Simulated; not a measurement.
Scattering rates of a carrier in a spherical band by Fermi's golden rule: one step, computed by a small program. Command: `OMP_NUM_THREADS=1 python calculate.py 3008968 3008969 out.jsonl scatter walk`. One thread of a shared host (Intel(R) Xeon(R) Processor @ 2.30GHz), about 0.01 s of CPU time with the checks.

For isotropic or elastic processes the rate listed is the momentum relaxation rate; for polar optical scattering the out-scattering rate W and the momentum rate W (1 - (k'/k) <cos>) differ. Transfer to upper valleys is left out, so total rates above their minima (about 0.3 eV in GaAs) are too low.

Task: The band at energy E. Kane band: hbar^2 k^2/(2 m) = E (1 + alpha E), speed v = hbar k/(m (1 + 2 alpha E)), states per spin, volume and energy g(E) = m k (1 + 2 alpha E)/(2 pi^2 hbar^2); overlap factors are set to 1. Masses are multiplied by m_0 and all formulas are in SI units.

Inputs (values chosen for the exercise, modelled on InSb): effective mass m = 0.013 m_0; non-parabolicity alpha = 5.9 1/eV; carrier energy E = 8.1 meV.

Crystal: polar. Band: Kane. Impurity formula: Brooks-Herring. Further scattering: neutral impurities.

Constants: m_0 = 9.1093837015e-31 kg; e = 1.602176634e-19 C; hbar = 1.054571817e-34 J s.

Give: wave number k; speed v; g(E).

Result:

wave number k = 0.05381 1/nm

speed v = 4.374e+05 m/s

g(E) = 5.096e+17 1/(eV cm^3)

Non-parabolicity raises g(E) by a factor 1.121 and changes the speed by a factor 0.934 against a parabolic band at the same E.
